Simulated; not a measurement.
# A single thermoelectric leg as a cooler, constant properties: two studies

One leg between Th and Tc = Th - dT, with R = (l/sg + 2 rc)/A and K = ka A/l. Half of the Joule heat, contacts included, reaches each end.

Parameters, values chosen for the exercise:
- S = 252 uV/K (size of the Seebeck coefficient)
- sg = 1100 S/cm (electrical conductivity)
- ka = 0.89 W/(m K) (thermal conductivity)
- l = 2.2 mm (leg length)
- A = 2.5 mm^2 (leg area)
- Th = 350 K (hot-side temperature)
- rc = 0 ohm cm^2 (resistivity of each of the two contacts)
- dT = 48 K (temperature difference)

Each table varies one quantity; the others keep the values above.

## Cooling against current

Qc = S Tc I - I^2 R/2 - K dT, power W = S dT I + I^2 R, COP = Qc/W. Qc is largest at I_q = S Tc/R, and COP at I_c = S dT/(R (Mz - 1)), Mz = sqrt(1 + Z (Th + Tc)/2), where COP = (Tc/dT)(Mz - Th/Tc)/(Mz + 1).

Results:
```
I (A)  Qc (mW)  W (mW)      COP
0.761    7.053   13.84   0.5097
2.3      105.3   70.14    1.502
3.84     184.7   164.4    1.123
6.93     286.8   468.0   0.6127
8.47     309.1   676.4   0.4570
10       312.5   921.0   0.3393
11.5     297.7    1197   0.2486
13.1     262.0    1531   0.1711
14.6     209.9    1882   0.1116
16.2     134.6    2295  0.05863
```

Estimate the missing row, I = 5.38 A.

Computed row:
```
I (A)  Qc (mW)  W (mW)     COP
5.38     245.1   296.6  0.8263
```

With this row back in the table: Qc goes from 7.05 through a maximum of 312 (at I = 10 A among the rows listed) to 135 mW, and the COP goes from 0.510 through a maximum of 1.50 (at I = 2.3 A among the rows listed) to 0.0586. The exact optima are I_q = 9.51 A and I_c = 1.71 A: Peltier cooling grows as I and Joule heat as I^2.

## Effect of the temperature difference

Same model as above.

Z = S^2/(R K); the lowest cold side is Tc,min = (sqrt(1 + 2 Z Th) - 1)/Z, so dT,max = Z Tc,min^2/2.

Effect of the temperature difference:
```
dT (K)  I_c (A)  best COP  share of Carnot (%)  largest Qc (mW)
12.2    0.41621    8.4033               30.349           440.56
29       1.0081    3.1072               28.071           379.64
45.8     1.6233    1.6973               25.554           320.96
62.6     2.2634    1.0448               22.757           264.52
79.4     2.9304   0.66893               19.628           210.33
96.2     3.6263   0.42481               16.102           158.37
113      4.3537   0.25368               12.095           108.65
130      5.1242   0.12589               7.4392           60.622
147      5.9327  0.027995               2.0272           14.888
```

The best COP falls from 8.40 to 0.0280, its share of the Carnot value falls from 30.3 to 2.03 %, and the largest Qc falls from 441 to 14.9 mW; all vanish at dT,max = 153 K.

A small program, about 0.01 s, one thread, Intel Xeon 2.30GHz (shared host): `OMP_NUM_THREADS=1 python calculate.py 2800020 2800021 out.jsonl`

The run behind this took under 0.01 s on one thread of Intel Xeon at 2.3 GHz. The machine was shared with other jobs.
